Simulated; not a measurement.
Inside a calculation. Model: photoconductance decay in a wafer: bulk and surface recombination modes, and iron detection by pair splitting. Computed by a small Python program that keeps every step. Command: `OMP_NUM_THREADS=1 python calculate.py 3110103 3110104 out.jsonl pcd walk`. One thread of a shared host (Intel(R) Xeon(R) Processor @ 2.30GHz), about 0.01 s of CPU time with the checks. Intermediate numbers are printed to about 6 digits and carried at full precision; extremes and crossings named in words are read from the listed rows.

Both faces of the wafer have the same S; injection is low and all coefficients are constant. x runs from -W/2 to W/2.

Inputs (values chosen for the exercise, modelled on p-type silicon):
```
quantity                                   value         unit
thickness W                                  725   micrometre
diffusivity D                               33.5       cm^2/s
bulk lifetime tau_b without iron              21  microsecond
surface recombination velocity S             3.4         cm/s
absorption coefficient alpha                1000         1/cm
iron density [Fe]                        2.5e+11       1/cm^3
electron cross section of Fe_i           9.9e-15         cm^2
effective electron cross section of FeB  5.2e-16         cm^2
thermal velocity v_th                    1.1e+07         cm/s
boron density N_A                          3e+16       1/cm^3
storage temperature T                        293            K
```

Constants: k_B = 8.617333262e-05 eV/K.

## Newton steps for the first mode

h = S W/(2 D). Solve f(b) = b sin b - h cos b = 0 from b = (pi/2) sqrt(h/(h + pi^2/4)), with f'(b) = (1 + h) sin b + b cos b; four steps.

h = 0.00367910

Steps:
```
step          b  residual f(b)
0     0.0606105   -9.70772e-07
1     0.0606185    6.39364e-11
2     0.0606185              0
3     0.0606185              0
4     0.0606185              0
```

## Decay rates of the even modes

Even modes cos(a x) obey b tan b = S W/(2 D) with b = a W/2, odd modes sin(a x) obey -b cot b = S W/(2 D); each decays at the rate 1/tau_b + D a^2.

The first four even modes: b, surface rate and decay time:
```
n      b_n  surface rate D a^2 (1/s)  decay time (microsecond)
0  0.06062               9.36782e+01                   20.9588
1  3.14276               2.51798e+05                    3.3398
2  6.28377               1.00663e+06                    0.9485
3  9.42517               2.26468e+06                    0.4325
```

## Effective lifetime

tau_eff is the decay time of the first mode. The surface time is 1/(D a^2) of that mode; shortcuts for it are W/(2 S), W^2/(pi^2 D) and their sum, whose error is sum/surface time - 1.

tau_eff = 20.9588 microsecond

surface time = 10674.8 microsecond

W/(2 S) = 10661.8 microsecond

W^2/(pi^2 D) = 15.8976 microsecond

error of the sum = 0.0264092 %

tau_eff/tau_b = 0.998037

The surfaces are slow against diffusion, so W/(2 S) is the larger part. tau_eff is within 0.20 % of tau_b.

## Weights of the modes

Light from one face makes n(x, 0) proportional to exp(-alpha (x + W/2)). Only even modes carry the thickness average: weight c_n = [sin b/b] int n cos(a x) dx / (int cos^2(a x) dx x mean n), with int exp(-alpha (x + W/2)) cos(a x) dx = [alpha cos b (1 - E) + a sin b (1 + E)]/(alpha^2 + a^2), E = exp(-alpha W), and int cos^2 = W/2 + sin(2 b)/(2 a).

weights c_0 to c_5: 0.998873  0.000739  0.000181  0.000078  0.000042  0.000025

## The decay curve

Mean density = sum_n c_n exp(-t/tau_n) over 60 modes; the local decay time is -1/(d ln n/dt).

Decay:
```
t / (W^2/(pi^2 D))  t (microsecond)  mean density/start  local decay time (microsecond)
0.02                         0.3180            0.984689                         20.7545
0.05                         0.7949            0.962374                         20.8403
0.10                         1.5898            0.926404                         20.8858
0.20                         3.1795            0.858566                         20.9188
0.50                         7.9488            0.683666                         20.9477
1.00                        15.8976            0.467839                         20.9573
2.00                        31.7952            0.219114                         20.9587
```

The local decay time goes from 20.8 to 21.0 microsecond against tau_eff = 21.0. Higher modes matter little here.

## Iron from pair splitting

Low-injection rates add: 1/tau = 1/tau_eff + v_th sigma [Fe], with sigma of FeB before and of Fe_i after the pairs are split; [Fe] = C (1/tau_after - 1/tau_before), C = 1/(v_th (sigma_i - sigma_FeB)); a 1 % change needs about [Fe] = 0.01 C/tau_eff. The value for FeB is an effective one that includes re-emission from its level.

lifetime with pairs = 20.3489 microsecond

lifetime after splitting = 13.3444 microsecond

factor C = 9.69180e+12 microsecond/cm^3

drop of the lifetime = 34.4219 %

[Fe] for a 1 % change at this tau_eff = 4.62422e+09 1/cm^3

The other recombination paths cancel in the difference of rates, but they set how large the change is: 34 % is easy to see.

## Pairs form again

Association time tau_a = 5.7e5 (T/N_A) exp(0.66 eV/(k_B T)) s with T in K and N_A in 1/cm^3 (an empirical form); the unpaired share is exp(-t/tau_a).

tau_a = 20.8868 min

time until 5 % have paired = 64.2811 s

time until 99 % have paired = 1.60312 h

Checks made by the program: Newton steps against bracketing (relative difference below 1e-10); sum of 400 weights (relative difference 5e-10).
